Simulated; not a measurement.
Sublimation growth of silicon carbide: vapour species, transport through an inert gas, growth rate and heat balance: one step, computed by a small program.

One-dimensional transport from source to seed; both surfaces are in equilibrium with SiC and carbon. Silicon is in excess in the vapour, so the carbon flux sets the growth. Molar volume of SiC 12.47 cm^3/mol; masses 28.09, 68.18 and 52.11 g/mol for Si, Si2C and SiC2.

Task: Vapour at seed and source. log10(p_i/Pa) = A_i - B_i/T. Si/C = (p_Si + 2 p_Si2C + p_SiC2)/(p_Si2C + 2 p_SiC2); the carbon carried is p_Si2C + 2 p_SiC2.

Inputs (values chosen for the exercise, of the order of those over SiC in contact with graphite):

| quantity | value | unit |
|---|---|---|
| A(Si) | 12.81 | - |
| B(Si) | 27490 | K |
| A(Si2C) | 14.85 | - |
| B(Si2C) | 34190 | K |
| A(SiC2) | 15.11 | - |
| B(SiC2) | 34080 | K |
| seed temperature T | 2310 | K |
| source less seed temperature | 150 | K |

Give: pressures at the seed; pressures at the source; Si/C in the vapour at the seed; total at the source; ratio of carbon carried, source over seed.

Result:

pressures at the seed (Pa): Si 8.1202, Si2C 1.1198, SiC2 2.2738

pressures at the source (Pa): Si 43.172, Si2C 8.946, SiC2 18.044

Si/C in the vapour at the seed = 2.2292

total at the source = 70.162 Pa

ratio of carbon carried, source over seed = 7.9463

Si is the main species at the seed.
